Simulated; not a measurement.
Middle barrier of the double well: double quantum well by finite differences.

Finite differences on points z_i at the centres of cells of width h: H_ii = (c/h^2)(1/m_(i-1/2) + 1/m_(i+1/2)) + V_i, H_(i,i+1) = -(c/h^2)/m_(i+1/2), where m_(i+1/2) is the mean of the masses at the two points (the end values are repeated outwards), psi = 0 on the points beyond both ends, c = hbar^2/2m0. The field adds e F (z - z0) with z0 the middle of the structure; 1 kV/cm = 1e-5 eV/angstrom.

Constants: hbar^2/2m0 = 3.80998211 eV angstrom^2.

Parameters, chosen for this exercise (out of a larger set: near those of a GaAs well in AlAs, Gamma valley only: the X edge of AlAs, about 0.2 eV up, is left out; not measured data):

| symbol | value | unit | meaning |
|---|---|---|---|
| layers | ((32, 1.016, 0.146), (32, 0, 0.0663), (8, 1.016, 0.146), (32, 0, 0.0663), (32, 1.016, 0.146)) |  | each layer: thickness in angstrom, band edge in eV, mass in m0 |
| hf | 0.5 | angstrom | cell width of the fine grid |
| ws | (2, 4, 6, 8, 12, 16, 24) | angstrom | widths of the middle barrier |

Fine grid, zero field, the third layer set to each width in turn. kappa = sqrt(m (V - E)/c) in that layer at the mean of E1 and E2 of the last row.

Splitting:

| width (angstrom) | E1 (eV) | E2 (eV) | E2 - E1 (meV) | ln(E2 - E1) |
|---|---|---|---|---|
| 2.00 | 0.1134 | 0.2827 | 169.28 | 5.132 |
| 4.00 | 0.1388 | 0.2590 | 120.21 | 4.789 |
| 6.00 | 0.1565 | 0.2414 | 84.87 | 4.441 |
| 8.00 | 0.1688 | 0.2286 | 59.74 | 4.090 |
| 12.00 | 0.1836 | 0.2131 | 29.48 | 3.384 |
| 16.00 | 0.1909 | 0.2055 | 14.53 | 2.676 |
| 24.00 | 0.1964 | 0.1999 | 3.53 | 1.260 |

kappa = 0.1770 1/angstrom

What can be read from this table?

The splitting falls from 169.3 to 3.53 meV; the last slope of its logarithm is -0.1770 per angstrom, against -kappa = -0.1770: for equal wells the splitting is twice the tunnelling matrix element.

A small program; command `OMP_NUM_THREADS=1 python calculate.py 1251077 1251078 out.jsonl`; about 0.02 s on one thread of a shared Intel(R) Xeon(R) Processor @ 2.30GHz.
